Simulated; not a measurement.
# Worked calculation: p-channel MOS with a buried SiGe layer: buried and surface channels

Computed by a small program: `OMP_NUM_THREADS=1 python calculate.py 2042003 2042004 out.jsonl`, one thread of a shared Intel Xeon 2.30GHz, about 0.03 s for the whole run. Printed values are rounded.

Gate, insulator, undoped silicon cap (tc), undoped SiGe layer (tw), n-type body with full ionisation. One permittivity for all semiconductor layers. u is the upward band bending at the top of the SiGe layer, where the buried holes p2 sit as a sheet; the surface holes p1 sit at the insulator. Each sheet is one two-dimensional band: p = D Vt ln(1 + exp(eta)), D = m m0 q/(pi hbar^2). E0 = Eg - Vt ln(Nc/Nd) is the height of the Fermi level above the valence edge in the neutral body. Cox = eps0 eox/tox.

Parameters, values chosen for the exercise; band and dielectric values close to those of silicon:
- T = 300 K (temperature)
- Eg = 1.14 eV (band gap)
- eps_r = 11.6 (relative permittivity)
- Nc = 2.81e19 cm^-3 (conduction-band density of states at T)
- eox = 24.5 (relative permittivity of the gate insulator (close to zirconium oxide))
- tox = 5.7 nm (insulator thickness)
- Nd = 7.2e17 cm^-3 (donor density of the body below the channel)
- Vfb = 0.81 V (flat-band voltage)
- x = 0.57 (germanium fraction of the buried layer)
- kv = 0.83 eV (valence-band offset per unit of x)
- tc = 3.3 nm (silicon cap thickness)
- tw = 11 nm (thickness of the SiGe layer)
- m1 = 0.48 m0 (density-of-states mass of holes at the surface)
- m2 = 0.37 m0 (density-of-states mass of holes in the SiGe)
- u1 = 94 cm^2/(V s) (hole mobility at the surface)
- u2 = 130 cm^2/(V s) (hole mobility in the SiGe)
- Eq = 0.07 eV (quantisation energy, taken equal in both channels)
- Vg = -0.31 V (gate voltage)

Constants: q = 1.602176634e-19 C, kB = 1.380649e-23 J/K, hbar = 1.054571817e-34 J s, m0 = 9.1093837015e-31 kg, Vt = kB T/q, eps0 = 8.8541878128e-14 F/cm where lengths are in cm. Results are converted to the units shown.

Range of the model: Fixed quantisation energies and sheet charges are rough: real levels rise with the field, and thin caps let the two channels merge.

## Starting value

u = 0.71 V.

u at the start = 0.71 V

## Iteration 1: new u

Depletion below the SiGe: u - Vt = q Nd W^2/(2 eps0 eps_r) + q Nd W tw/(eps0 eps_r); N_dep = Nd W; eta2 = (u + kv x - Eq - E0)/Vt; us = u + q (N_dep + p2) tc/(eps0 eps_r); eta1 = (us - Eq - E0)/Vt; Vg = Vfb - us - q (N_dep + p1 + p2)/Cox. Newton step u(new) = u - (Vg(u) - Vg)/s, s = dVg/du by central differences over 1e-6 V.

W = 25.5961 nm
N_dep = 1.84292e12 cm^-2
p2 = 1.07634e13 cm^-2
us = 1.35894 V
p1 = 4.88596e13 cm^-2
Vg(u) = -3.13659 V
s = -86.4661
u after iteration 1 = 0.677310 V

## Iteration 2: new u

As before.

W = 24.7919 nm
N_dep = 1.78502e12 cm^-2
p2 = 6.34453e12 cm^-2
us = 1.09580 V
p1 = 2.00003e12 cm^-2
Vg(u) = -0.712242 V
s = -32.7324
u after iteration 2 = 0.665021 V

## Iteration 3: new u

As before.

W = 24.4849 nm
N_dep = 1.76291e12 cm^-2
p2 = 4.91357e12 cm^-2
us = 1.00871 V
p1 = 8.33637e10 cm^-2
Vg(u) = -0.483291 V
s = -12.3090
u after iteration 3 = 0.650943 V

## Course of the iteration

Stop when the step is below 1e-10 V, or after 40 iterations.

Course of the iteration:
```
iteration  u before the step (V)  step (V)
1                           0.71   -0.0327
2                       0.677310   -0.0123
3                       0.665021   -0.0141
4                       0.650943  -2.24e-3
5                       0.648704  -3.80e-5
6                       0.648666  -1.10e-8
7                       0.648666   < 1e-14
```

Converged in 7 iterations.

## Hole sheets and mean mobility

converged u = 0.648666 V

Depletion below the SiGe: u - Vt = q Nd W^2/(2 eps0 eps_r) + q Nd W tw/(eps0 eps_r); N_dep = Nd W; eta2 = (u + kv x - Eq - E0)/Vt; us = u + q (N_dep + p2) tc/(eps0 eps_r); eta1 = (us - Eq - E0)/Vt; Vg = Vfb - us - q (N_dep + p1 + p2)/Cox. Share p2/(p1 + p2); mean mobility (u1 p1 + u2 p2)/(p1 + p2); field in the cap q (N_dep + p2)/(eps0 eps_r).

p2 = 3.30294e12 cm^-2
p1 = 1.70254e9 cm^-2
share in the SiGe = 99.9485 %
mean mobility = 129.981 cm^2/(V s)
field in the cap = 0.785598 MV/cm
drop across the cap = 0.259247 V

The drop across the cap is 0.548 of the offset kv x = 0.473 eV, so the surface is the shallower well for holes.
